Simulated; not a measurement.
Worked calculation: photoconductance decay in a wafer: bulk and surface recombination modes, and iron detection by pair splitting. Computed by a small Python program that keeps every step. Command: `OMP_NUM_THREADS=1 python calculate.py 3113995 3113996 out.jsonl pcd walk`. One thread of a shared host (Intel(R) Xeon(R) Processor @ 2.30GHz), about 0.01 s of CPU time with the checks. Intermediate numbers are printed to about 6 digits and carried at full precision; extremes and crossings named in words are read from the listed rows.

Both faces of the wafer have the same S; injection is low and all coefficients are constant. x runs from -W/2 to W/2.

Inputs (values chosen for the exercise, modelled on p-type silicon):
```
quantity                                   value         unit
thickness W                                  775   micrometre
diffusivity D                               31.7       cm^2/s
bulk lifetime tau_b without iron              96  microsecond
surface recombination velocity S           10000         cm/s
absorption coefficient alpha                1300         1/cm
iron density [Fe]                        1.4e+11       1/cm^3
electron cross section of Fe_i           6.2e-15         cm^2
effective electron cross section of FeB  2.3e-16         cm^2
thermal velocity v_th                    1.1e+07         cm/s
boron density N_A                        9.1e+15       1/cm^3
storage temperature T                        298            K
```

Constants: k_B = 8.617333262e-05 eV/K.

## Newton steps for the first mode

h = S W/(2 D). Solve f(b) = b sin b - h cos b = 0 from b = (pi/2) sqrt(h/(h + pi^2/4)), with f'(b) = (1 + h) sin b + b cos b; four steps.

h = 12.2240

Steps:
```
step        b  residual f(b)
0     1.43283   -2.61928e-01
1     1.45253    8.47343e-05
2     1.45252              0
3     1.45252              0
4     1.45252              0
```

## Decay rates of the even modes

Even modes cos(a x) obey b tan b = S W/(2 D) with b = a W/2, odd modes sin(a x) obey -b cot b = S W/(2 D); each decays at the rate 1/tau_b + D a^2.

The first four even modes: b, surface rate and decay time:
```
n      b_n  surface rate D a^2 (1/s)  decay time (microsecond)
0   1.4525               4.45413e+04                   18.1957
1   4.3691               4.02998e+05                    2.4189
2   7.3147               1.12957e+06                    0.8772
3  10.2956               2.23779e+06                    0.4448
```

## Effective lifetime

tau_eff is the decay time of the first mode. The surface time is 1/(D a^2) of that mode; shortcuts for it are W/(2 S), W^2/(pi^2 D) and their sum, whose error is sum/surface time - 1.

tau_eff = 18.1957 microsecond

surface time = 22.4511 microsecond

W/(2 S) = 3.875 microsecond

W^2/(pi^2 D) = 19.1975 microsecond

error of the sum = 2.76790 %

tau_eff/tau_b = 0.189539

The surfaces are fast, and diffusion to them sets the surface time. tau_eff is only 0.19 of tau_b, so it understates the bulk lifetime.

## Weights of the modes

Light from one face makes n(x, 0) proportional to exp(-alpha (x + W/2)). Only even modes carry the thickness average: weight c_n = [sin b/b] int n cos(a x) dx / (int cos^2(a x) dx x mean n), with int exp(-alpha (x + W/2)) cos(a x) dx = [alpha cos b (1 - E) + a sin b (1 + E)]/(alpha^2 + a^2), E = exp(-alpha W), and int cos^2 = W/2 + sin(2 b)/(2 a).

weights c_0 to c_5: 0.185365  0.166836  0.138287  0.108957  0.083823  0.064072

## The decay curve

Mean density = sum_n c_n exp(-t/tau_n) over 60 modes; the local decay time is -1/(d ln n/dt).

Decay:
```
t / (W^2/(pi^2 D))  t (microsecond)  mean density/start  local decay time (microsecond)
0.02                         0.3839            0.489359                          1.1722
0.05                         0.9599            0.349515                          2.3693
0.10                         1.9197            0.259264                          4.2130
0.20                         3.8395            0.185973                          7.6291
0.50                         9.5987            0.112533                         15.3778
1.00                        19.1975            0.064599                         18.0868
2.00                        38.3950            0.022471                         18.1956
```

The local decay time goes from 1.17 to 18.2 microsecond against tau_eff = 18.2. Early on higher modes speed the decay, so a fit must start late.

## Iron from pair splitting

Low-injection rates add: 1/tau = 1/tau_eff + v_th sigma [Fe], with sigma of FeB before and of Fe_i after the pairs are split; [Fe] = C (1/tau_after - 1/tau_before), C = 1/(v_th (sigma_i - sigma_FeB)); a 1 % change needs about [Fe] = 0.01 C/tau_eff. The value for FeB is an effective one that includes re-emission from its level.

lifetime with pairs = 18.0792 microsecond

lifetime after splitting = 15.5024 microsecond

factor C = 1.52277e+13 microsecond/cm^3

drop of the lifetime = 14.2526 %

[Fe] for a 1 % change at this tau_eff = 8.36881e+09 1/cm^3

The other recombination paths cancel in the difference of rates, but they set how large the change is: 14 % is easy to see.

## Pairs form again

Association time tau_a = 5.7e5 (T/N_A) exp(0.66 eV/(k_B T)) s with T in K and N_A in 1/cm^3 (an empirical form); the unpaired share is exp(-t/tau_a).

tau_a = 45.1672 min

time until 5 % have paired = 139.007 s

time until 99 % have paired = 3.46671 h

Checks made by the program: Newton steps against bracketing (relative difference below 1e-10); sum of 400 weights (relative difference 4e-06).
